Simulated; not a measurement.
# Changing the temperature T

Model: Ellingham lines: oxide stability, oxygen pressures, gas ratios and reactions at interfaces. Computed by a small Python program. Command: `OMP_NUM_THREADS=1 python calculate.py 3024805 3024806 out.jsonl elling sweep`. One thread of a shared host (Intel(R) Xeon(R) Processor @ 2.30GHz), about 0.01 s of CPU time with the checks.

dG = dH - T dS with constant dH and dS, pure solids at unit activity unless said otherwise, pressures in bar. The gas reaction is 2 H2 + O2 -> 2 H2O. Melting, changes of phase, lower oxides and carbides, which would bend or add lines, are left out.

Inputs (values chosen for the exercise, modelled on Al2O3 (oxide 1) and HfO2 (oxide 2)):
```
quantity                                        value       unit
dH of oxide 1                                   -1122  kJ/mol O2
dS of oxide 1                                    -203  J/(mol K)
dH of oxide 2                                   -1142  kJ/mol O2
dS of oxide 2                                    -185  J/(mol K)
dH of the gas reaction                           -492  kJ/mol O2
dS of the gas reaction                           -110  J/(mol K)
metal atoms per O2 in oxide 1, n             1.333333          -
activity of metal 1 in an alloy                  0.23          -
gas ratio supplied, reducing over oxidising       280          -
dH of 2 C + O2 -> 2 CO                           -223  kJ/mol O2
dS of 2 C + O2 -> 2 CO                            175  J/(mol K)
```

Reactions per mole of O2: 4/3 Al + O2 -> oxide 1; Hf + O2 -> oxide 2. Gas buffer: H2/H2O.

Constants: R = 8.314462618 J/(mol K).

Method:
- dG = dH - T dS; metal and oxide coexist at log10 p(O2) = dG/(R T ln 10).
- Metal 2 + oxide 1 -> metal 1 + oxide 2 has dG_x = dG_2 - dG_1 per mole of O2 moved. With metal 1 dissolved at activity a the reaction gains n R T ln a; it is at equilibrium for log10 a* = -dG_x/(n R T ln 10). The lines cross at T_x = (dH_2 - dH_1)/(dS_2 - dS_1).
- log10 p(O2) of the gas = dG_gas/(R T ln 10) - 2 log10(ratio); an oxide is in equilibrium with the ratio log10 r* = (dG_gas - dG_oxide)/(2 R T ln 10).
- With r* the gas ratio in equilibrium with oxide 1 (a higher ratio reduces it), r* = ratio at T_r = (dH_gas - dH_1)/(dS_gas - dS_1 + 2 R ln ratio), given only if between 300 and 2500 K. Carbon reduces oxide 1 at 1 bar of CO above T_C = (dH_C - dH_1)/(dS_C - dS_1); log10 p(CO) at T = (dG_1 - dG_C)/(2 R T ln 10).

One run for each value; columns: (1) temperature T (K); (2) log10 p(O2) of oxide 1; (3) log10 p(O2) of oxide 2; (4) log10 p(O2) of the gas; (5) log10 r* of oxide 1; (6) log10 a*; (7) log10 p(CO):
```
(1)      (2)     (3)     (4)    (5)    (6)     (7)
500   -106.6  -109.6  -50.55  30.48  2.272  -37.09
638    -81.3   -83.8  -39.43  23.36  1.933  -26.93
775    -65.0   -67.3  -32.31  18.80  1.716  -20.42
912    -53.7   -55.7  -27.33  15.61  1.564  -15.87
1190   -38.6   -40.5  -20.74  11.40  1.364   -9.86
1320   -33.8   -35.5  -18.62  10.04  1.299   -7.91
1460   -29.5   -31.2  -16.75   8.84  1.242   -6.21
1600   -26.0   -27.6  -15.21   7.85  1.195   -4.80
```

Give the missing row, temperature T (K) = 1050.

Computed row; columns: (1) temperature T (K); (2) log10 p(O2) of oxide 1; (3) log10 p(O2) of oxide 2; (4) log10 p(O2) of the gas; (5) log10 r* of oxide 1; (6) log10 a*; (7) log10 p(CO):
```
(1)     (2)    (3)     (4)    (5)    (6)     (7)
1050  -45.2  -47.1  -23.62  13.24  1.451  -12.49
```

Interpolating between the two neighbouring rows (linearly) misses most in log10 p(CO), by 3.2 %. Over the rows, log10 p(O2) of oxide 1 rises from -107 to -26.0; log10 p(O2) of oxide 2 rises from -110 to -27.6; log10 p(O2) of the gas rises from -50.5 to -15.2. Against 1/T, log10 p(O2) of oxide 1 is a straight line of slope dH/(R ln 10) = -58610 K.

Caution (all rows): T_C lies far above the range where constant dH and dS hold.

Extremes, crossings and ranges named in words are read from the listed rows.
